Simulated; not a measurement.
Sublimation growth of silicon carbide: vapour species, transport through an inert gas, growth rate and heat balance: one step, computed by a small program.

One-dimensional transport from source to seed; both surfaces are in equilibrium with SiC and carbon. Silicon is in excess in the vapour, so the carbon flux sets the growth. Molar volume of SiC 12.47 cm^3/mol; masses 28.09, 68.18 and 52.11 g/mol for Si, Si2C and SiC2.

Problem. Transport and growth rate. log10(p_i/Pa) = A_i - B_i/T. D = D0 (T_m/273)^n (1e5/p) at the mean temperature T_m. Flux of species i: J_i = (p_source - p_seed)/(R_d + R_i), R_d = k_B T_m L/D, R_i = 2 sqrt(2 pi m_i k_B T_m)/alpha for the two surfaces. Growth rate = (J_Si2C + 2 J_SiC2) V_m/N_A. Excess silicon = (J_Si + 2 J_Si2C + J_SiC2)/(J_Si2C + 2 J_SiC2) - 1.

Inputs (values chosen for the exercise, of the order of those over SiC in contact with graphite):

| quantity | value | unit |
|---|---|---|
| A(Si) | 12.79 | - |
| B(Si) | 27520 | K |
| A(Si2C) | 14.87 | - |
| B(Si2C) | 34120 | K |
| A(SiC2) | 15.11 | - |
| B(SiC2) | 34100 | K |
| seed temperature T | 2560 | K |
| source less seed temperature | 52 | K |
| gap L | 1.7 | cm |
| inert gas pressure p | 9200 | Pa |
| diffusivity at 273 K and 1e5 Pa | 0.13 | cm^2/s |
| temperature exponent of D | 1.65 | - |
| sticking coefficient alpha | 0.12 | - |
| boule length | 3.2 | cm |

Constants: k_B = 1.380649e-23 J/K; u = 1.6605390666e-27 kg; N_A = 6.02214076e+23 1/mol.

Give: D; R_d/R_i for SiC2; fluxes; growth rate; excess silicon per SiC grown; time for the boule at this rate.

Solution.

D = 57.72 cm^2/s

R_d/R_i for SiC2 = 45.29

fluxes (1/(cm^2 s)): Si 6.535e+16, Si2C 2.720e+16, SiC2 4.824e+16

growth rate = 0.09221 mm/h

excess silicon per SiC grown = 0.3582

time for the boule at this rate = 347.1 h

Diffusion through the gas limits the rate. These fluxes carry 0.36 silicon atoms per SiC beyond what growth needs; they must escape or react with the walls, and the source is left rich in carbon.
